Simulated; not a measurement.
Inside a calculation. Model: photoconductance decay in a wafer: bulk and surface recombination modes, and iron detection by pair splitting. Computed by a small Python program that keeps every step. Command: `OMP_NUM_THREADS=1 python calculate.py 3111074 3111075 out.jsonl pcd walk`. One thread of a shared host (Intel(R) Xeon(R) Processor @ 2.30GHz), about 0.01 s of CPU time with the checks. Intermediate numbers are printed to about 5 digits and carried at full precision; extremes and crossings named in words are read from the listed rows.

Both faces of the wafer have the same S; injection is low and all coefficients are constant. x runs from -W/2 to W/2.

Inputs (values chosen for the exercise, modelled on p-type silicon):
```
quantity                                   value         unit
thickness W                                  150   micrometre
diffusivity D                               31.7       cm^2/s
bulk lifetime tau_b without iron            2700  microsecond
surface recombination velocity S           16000         cm/s
absorption coefficient alpha                  12         1/cm
iron density [Fe]                        1.1e+10       1/cm^3
electron cross section of Fe_i           4.3e-15         cm^2
effective electron cross section of FeB  4.3e-16         cm^2
thermal velocity v_th                    1.1e+07         cm/s
boron density N_A                        1.2e+16       1/cm^3
storage temperature T                        300            K
```

Constants: k_B = 8.617333262e-05 eV/K.

## Newton steps for the first mode

h = S W/(2 D). Solve f(b) = b sin b - h cos b = 0 from b = (pi/2) sqrt(h/(h + pi^2/4)), with f'(b) = (1 + h) sin b + b cos b; four steps.

h = 3.7855

Steps:
```
step       b  residual f(b)
0     1.2222    -1.4438e-01
1     1.2516     3.2828e-04
2     1.2515     1.3875e-09
3     1.2515              0
4     1.2515              0
```

## Decay rates of the even modes

Even modes cos(a x) obey b tan b = S W/(2 D) with b = a W/2, odd modes sin(a x) obey -b cot b = S W/(2 D); each decays at the rate 1/tau_b + D a^2.

The first four even modes: b, surface rate and decay time:
```
n     b_n  surface rate D a^2 (1/s)  decay time (microsecond)
0  1.2515                8.8267e+05                    1.1324
1  3.9107                8.6189e+06                    0.1160
2  6.7917                2.5995e+07                    0.0385
3  9.7936                5.4053e+07                    0.0185
```

## Effective lifetime

tau_eff is the decay time of the first mode. The surface time is 1/(D a^2) of that mode; shortcuts for it are W/(2 S), W^2/(pi^2 D) and their sum, whose error is sum/surface time - 1.

tau_eff = 1.1324 microsecond

surface time = 1.1329 microsecond

W/(2 S) = 0.46875 microsecond

W^2/(pi^2 D) = 0.71916 microsecond

error of the sum = 4.8535 %

tau_eff/tau_b = 4.1942e-04

tau_eff is only 4.2e-4 of tau_b, so it understates the bulk lifetime.

## Weights of the modes

Light from one face makes n(x, 0) proportional to exp(-alpha (x + W/2)). Only even modes carry the thickness average: weight c_n = [sin b/b] int n cos(a x) dx / (int cos^2(a x) dx x mean n), with int exp(-alpha (x + W/2)) cos(a x) dx = [alpha cos b (1 - E) + a sin b (1 + E)]/(alpha^2 + a^2), E = exp(-alpha W), and int cos^2 = W/2 + sin(2 b)/(2 a).

weights c_0 to c_5: 0.92940  0.05633  0.00972  0.00263  0.00095  0.00042

## The decay curve

Mean density = sum_n c_n exp(-t/tau_n) over 60 modes; the local decay time is -1/(d ln n/dt).

Decay:
```
t / (W^2/(pi^2 D))  t (microsecond)  mean density/start  local decay time (microsecond)
0.02                         0.0144             0.97565                          0.6451
0.05                         0.0360             0.94590                          0.7423
0.10                         0.0719             0.90408                          0.8422
0.20                         0.1438             0.83509                          0.9605
0.50                         0.3596             0.67910                          1.0965
1.00                         0.7192             0.49261                          1.1301
2.00                         1.4383             0.26098                          1.1324
```

The local decay time goes from 0.645 to 1.13 microsecond against tau_eff = 1.13. Early on higher modes speed the decay, so a fit must start late.

## Iron from pair splitting

Low-injection rates add: 1/tau = 1/tau_eff + v_th sigma [Fe], with sigma of FeB before and of Fe_i after the pairs are split; [Fe] = C (1/tau_after - 1/tau_before), C = 1/(v_th (sigma_i - sigma_FeB)); a 1 % change needs about [Fe] = 0.01 C/tau_eff. The value for FeB is an effective one that includes re-emission from its level.

lifetime with pairs = 1.1324 microsecond

lifetime after splitting = 1.1318 microsecond

factor C = 2.3491e+13 microsecond/cm^3

drop of the lifetime = 0.052998 %

[Fe] for a 1 % change at this tau_eff = 2.0743e+11 1/cm^3

The other recombination paths cancel in the difference of rates, but they set how large the change is: 0.053 % is below a 1 % resolution.

## Pairs form again

Association time tau_a = 5.7e5 (T/N_A) exp(0.66 eV/(k_B T)) s with T in K and N_A in 1/cm^3 (an empirical form); the unpaired share is exp(-t/tau_a).

tau_a = 29.052 min

time until 5 % have paired = 89.410 s

time until 99 % have paired = 2.2298 h

Checks made by the program: Newton steps against bracketing (relative difference below 1e-10); sum of 400 weights (relative difference 2e-09).
